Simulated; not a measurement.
Photoconductance decay in a wafer: bulk and surface recombination modes, and iron detection by pair splitting. Changing the iron density [Fe]. Computed by a small Python program. Command: `OMP_NUM_THREADS=1 python calculate.py 3112619 3112620 out.jsonl pcd sweep`. One thread of a shared host (Intel(R) Xeon(R) Processor @ 2.30GHz), about 0.04 s of CPU time with the checks.

Both faces of the wafer have the same S; injection is low and all coefficients are constant. x runs from -W/2 to W/2.

Inputs (values chosen for the exercise, modelled on p-type silicon):
```
quantity                                   value         unit
thickness W                                  725   micrometre
diffusivity D                               28.1       cm^2/s
bulk lifetime tau_b without iron              19  microsecond
surface recombination velocity S           41000         cm/s
electron cross section of Fe_i           6.4e-15         cm^2
effective electron cross section of FeB  3.1e-16         cm^2
thermal velocity v_th                    1.1e+07         cm/s
```

Method:
- Even modes cos(a x) obey b tan b = S W/(2 D) with b = a W/2, odd modes sin(a x) obey -b cot b = S W/(2 D); each decays at the rate 1/tau_b + D a^2.
- tau_eff is the decay time of the first mode. The surface time is 1/(D a^2) of that mode; shortcuts for it are W/(2 S), W^2/(pi^2 D) and their sum, whose error is sum/surface time - 1.
- Low-injection rates add: 1/tau = 1/tau_eff + v_th sigma [Fe], with sigma of FeB before and of Fe_i after the pairs are split; [Fe] = C (1/tau_after - 1/tau_before), C = 1/(v_th (sigma_i - sigma_FeB)); a 1 % change needs about [Fe] = 0.01 C/tau_eff. The value for FeB is an effective one that includes re-emission from its level.

One run for each value; columns: (1) iron density [Fe] (1/cm^3); (2) lifetime after splitting (microsecond); (3) lifetime with pairs (microsecond); (4) drop of the lifetime (%):
```
(1)          (2)     (3)         (4)
1.00e+09  9.6594  9.6657  6.4709e-02
3.20e+09  9.6450  9.6650  2.0676e-01
1.00e+10  9.6007  9.6628  6.4315e-01
3.20e+10  9.4600  9.6558  2.0279e+00
1.00e+11  9.0502  9.6343  6.0627e+00
3.20e+11  7.9376  9.5651  1.7016e+01
1.00e+12  5.7519  9.3576  3.8532e+01
3.20e+12  3.0420  8.7438  6.5210e+01
1.00e+13  1.2385  7.2698  8.2964e+01
```

Over the rows, lifetime after splitting (microsecond) falls from 9.66 to 1.24 (exponent d ln y / d ln x -0.0013 between the first rows and -0.79 between the last); lifetime with pairs (microsecond) falls from 9.67 to 7.27; drop of the lifetime (%) rises from 0.0647 to 83.0 (exponent d ln y / d ln x 1.00 between the first rows and 0.21 between the last).

Extremes, crossings and ranges named in words are read from the listed rows.
